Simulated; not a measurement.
Charge stability of a double quantum dot, constant-interaction model with a charge sensor: one step of the calculation.

Capacitance matrix C = [[C1, -Cm], [-Cm, C2]], C1 = G1 + X1 + Cm + L1, C2 = G2 + X2 + Cm + L2. Gate charges n1 = (G1 V1 + X1 V2)/q, n2 = (X2 V1 + G2 V2)/q. The state (N1, N2) has U = (1/2) d^T E d with d = (N1 - n1, N2 - n2) and E = q^2 C^(-1). Leads at 0 V; no tunnel coupling, spin or level spacing. The sensor reads s1 <N1> + s2 <N2>.

Task. Charging energies and lever arms. E = q^2 C^(-1) holds EC1, EC2 on the diagonal and ECm off it; the lever arms are A = C^(-1) [[G1, X1], [X2, G2]] (row: dot, column: gate).

Values chosen for this exercise: gate 1 to dot 1 G1 = 22 aF; gate 2 to dot 2 G2 = 17 aF; gate 2 to dot 1 X1 = 3.6 aF; gate 1 to dot 2 X2 = 1.8 aF; between the dots Cm = 30 aF; dot 1 to leads and ground L1 = 45 aF; dot 2 to leads and ground L2 = 93 aF; voltage of gate 1 V1 = 8.36 mV; voltage of gate 2 V2 = 10.6 mV.

Constants: q = 1.602176634e-19 C. Results are converted to the units shown.

Find: C; E; lever arms; gate charges.

Result.

C (aF):
```
       1      2
1  100.6    -30
2    -30  141.8
```

E (meV):
```
       1      2
1  1.700  0.360
2  0.360  1.206
```

lever arms (eV/V):
```
        1       2
1  0.2375  0.0764
2  0.0629  0.1360
```

gate charges: n1 1.386, n2 1.219

ECm is 25.1 % of the geometric mean of EC1 and EC2.

Numbers from a small program (`OMP_NUM_THREADS=1 python calculate.py 2470019 2470020 out.jsonl`; about 0.01 s on one thread of a shared Intel Xeon 2.30GHz).
